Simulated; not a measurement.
# Thermodynamics of metal silicides: hull, first phase, silicon consumed, nucleation and stability against SiO2, step by step

A worked calculation. Computed by a small Python program that keeps every step. Command: `OMP_NUM_THREADS=1 python calculate.py 3023073 3023074 out.jsonl silphase walk`. One thread of a shared host (Intel(R) Xeon(R) Processor @ 2.30GHz), about 0.01 s of CPU time with the checks. Intermediate numbers are printed to about 6 digits and carried at full precision; extremes and crossings named in words are read from the listed rows.

Entropies of formation of the solids are neglected, so heats stand for free energies. Si fractions: M5Si3 0.3750, MSi 0.5000, MSi2 0.6667.

Inputs (values chosen for the exercise, of the order of those of titanium silicides for heats and volumes only):
```
quantity                                      value          unit
heat of formation of M5Si3                    -69.5  kJ/mol atoms
heat of formation of MSi                      -64.6  kJ/mol atoms
heat of formation of MSi2                     -46.3  kJ/mol atoms
molar volume of M                             10.64      cm^3/mol
molar volume of Si                            12.06      cm^3/mol
Si fraction x_e at the lowest liquidus         0.43             -
metal thickness t                                21            nm
silicon available t_Si                           48            nm
change of interface energy gamma               0.34         J/m^2
temperature T                                   625             K
dG of SiO2 at 900 K per mole of O2             -750        kJ/mol
dG of the oxide of M at 900 K per mole of O2   -788        kJ/mol
```

Phases: M5Si3, MSi, MSi2.

volumes of the three phases per mole of M (cm^3/mol): 15.2  17.7  26.2

resistivities of the three phases (microohm cm): 50  32  33

Constants: e = 1.602176634e-19 C; k_B = 8.617333262e-05 eV/K.

## Which phases are stable

A phase is stable if it lies below every straight line between a phase on its left and one on its right (M and Si at zero). Distance = its heat less the lowest such line, negative for a stable phase.

distance to the lowest tie line (kJ/mol atoms): M5Si3 -21.0500, MSi -5.0429, MSi2 -3.2333

All three are stable.

## First phase

Effective heat of formation: at the interface the mixture has the Si fraction x_e; the limiting element scales the heat, H_eff = H x_e/x if x_e < x, H (1 - x_e)/(1 - x) otherwise. The rule names the most negative as the first phase; its restriction to congruently melting phases is left out here.

H_eff (kJ/mol atoms): M5Si3 -63.3840, MSi -55.5560, MSi2 -29.8635

most negative H_eff = -63.384 kJ/mol atoms

The rule picks M5Si3, ahead of MSi by 7.8 kJ/mol. The rule is empirical and ignores nucleation barriers.

## Thickness, silicon consumed, volume change, sheet resistance

Per phase M_a Si_b, for ample silicon (not limited to t_Si): silicide thickness = t V/V_M; silicon consumed = t (b/a) V_Si/V_M; net volume change = V/(V_M + (b/a) V_Si) - 1; the top surface lies (silicide thickness - silicon consumed) above the old interface; sheet resistance = resistivity/thickness.

Films:
```
phase  thickness (nm)  Si consumed (nm)  volume change (%)  top above old interface (nm)  sheet resistance (ohm)
M5Si3         30.0000           14.2816           -14.9698                       15.7184                 16.6667
MSi           34.9342           23.8026           -22.0264                       11.1316                  9.1601
MSi2          51.7105           47.6053           -24.6260                        4.1053                  6.3817
```

silicon consumed by MSi = 23.8026 nm

sheet resistance of MSi = 9.16008 ohm

For a given sheet resistance the silicon consumed goes as resistivity x (b/a)/V: M5Si3 1.97, MSi 1.81, MSi2 2.52. It is least for MSi, which matters on shallow junctions and thin silicon. All three reactions shrink the total volume.

## End state on a thin silicon layer

Overall Si fraction x0 = (t_Si/V_Si)/(t_Si/V_Si + t/V_M). In equilibrium the two stable phases that bracket x0 share the atoms by the lever rule.

overall Si fraction x0 = 0.668499

End state: MSi2 + Si

share of atoms in the Si-richer phase = 0.00549753

## Nucleation of MSi2 from MSi and Si

Where free silicon remains, MSi + Si -> MSi2 gains dH = 3 H(MSi2) - 2 H(MSi) per mole of M; per volume dG = |dH|/V(MSi2); r* = 2 gamma/dG, W* = 16 pi gamma^3/(3 dG^2). For comparison the same with MSi forming from the elements, 2 |H(MSi)|/V(MSi).

dH of the reaction = -9.7 kJ/mol M

driving force = 0.370229 kJ/cm^3

critical radius = 1.83670 nm

barrier W* = 29.9871 eV

W*/(k_B T) = 556.777

barrier for MSi from the elements = 0.0771430 eV

The barrier is 390 times that of MSi from the elements, since little energy is left to gain: homogeneous nucleation is out of reach, and only sites that cut the interface energy (grain boundaries, triple junctions) can start it.

## Metal on SiO2

Per mole of O2: M + SiO2 -> oxide of M + (1/b) M_a Si_b has dG = G(oxide of M) - G(SiO2) + ((a + b)/b) H for each silicide; without silicide the last term is absent.

dG without silicide = -38 kJ/mol O2

dG with silicide (kJ/mol O2): M5Si3 -223.333, MSi -167.200, MSi2 -107.450

lowest dG = -223.333 kJ/mol O2

The metal reduces SiO2 even without forming a silicide.

## First phase against the interface composition

The formulas are those given above.

H_eff (kJ/mol atoms):
```
x_e      M5Si3      MSi     MSi2  first phase
0.10  -18.5333  -12.920   -6.945        M5Si3
0.20  -37.0667  -25.840  -13.890        M5Si3
0.30  -55.6000  -38.760  -20.835        M5Si3
0.36  -66.7200  -46.512  -25.002        M5Si3
0.42  -64.4960  -54.264  -29.169        M5Si3
0.48  -57.8240  -62.016  -33.336          MSi
0.54  -51.1520  -59.432  -37.503          MSi
0.60  -44.4800  -51.680  -41.670          MSi
0.66  -37.8080  -43.928  -45.837         MSi2
0.75  -27.8000  -32.300  -34.725         MSi2
```

Each phase is a triangle with its apex at its own composition. In order of x_e the first phase is M5Si3, then MSi, then MSi2. On either side of all three the ranking is that of H/x (Si-poor) or H/(1 - x) (Si-rich).

Checks made by the program: conservation of silicon atoms (relative difference below 1e-10).
